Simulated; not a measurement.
Charge stability of a double quantum dot, constant-interaction model with a charge sensor: one step of the calculation.

Capacitance matrix C = [[C1, -Cm], [-Cm, C2]], C1 = G1 + X1 + Cm + L1, C2 = G2 + X2 + Cm + L2. Gate charges n1 = (G1 V1 + X1 V2)/q, n2 = (X2 V1 + G2 V2)/q. The state (N1, N2) has U = (1/2) d^T E d with d = (N1 - n1, N2 - n2) and E = q^2 C^(-1). Leads at 0 V; no tunnel coupling, spin or level spacing. The sensor reads s1 <N1> + s2 <N2>.

Question. Charging energies and lever arms. E = q^2 C^(-1) holds EC1, EC2 on the diagonal and ECm off it; the lever arms are A = C^(-1) [[G1, X1], [X2, G2]] (row: dot, column: gate).

Inputs (values chosen for the exercise): gate 1 to dot 1 G1 = 27 aF; gate 2 to dot 2 G2 = 19 aF; gate 2 to dot 1 X1 = 1 aF; gate 1 to dot 2 X2 = 2 aF; between the dots Cm = 35 aF; dot 1 to leads and ground L1 = 44 aF; dot 2 to leads and ground L2 = 49 aF; voltage of gate 1 V1 = 8.87 mV; voltage of gate 2 V2 = 7.71 mV.

Constants: q = 1.602176634e-19 C. Results are converted to the units shown.

Give: C; E; lever arms; gate charges.

Answer.

C (aF):
```
,1,2
1,107,-35
2,-35,105
```

E (meV):
```
,1,2
1,1.681,0.560
2,0.560,1.713
```

lever arms (eV/V):
```
,1,2
1,0.2902,0.0769
2,0.1158,0.2066
```

gate charges: n1 1.543, n2 1.025

ECm is 33.0 % of the geometric mean of EC1 and EC2.

Computed by a small program: `OMP_NUM_THREADS=1 python calculate.py 2470036 2470037 out.jsonl`, one thread of a shared Intel Xeon 2.30GHz, about 0.01 s for the whole run.
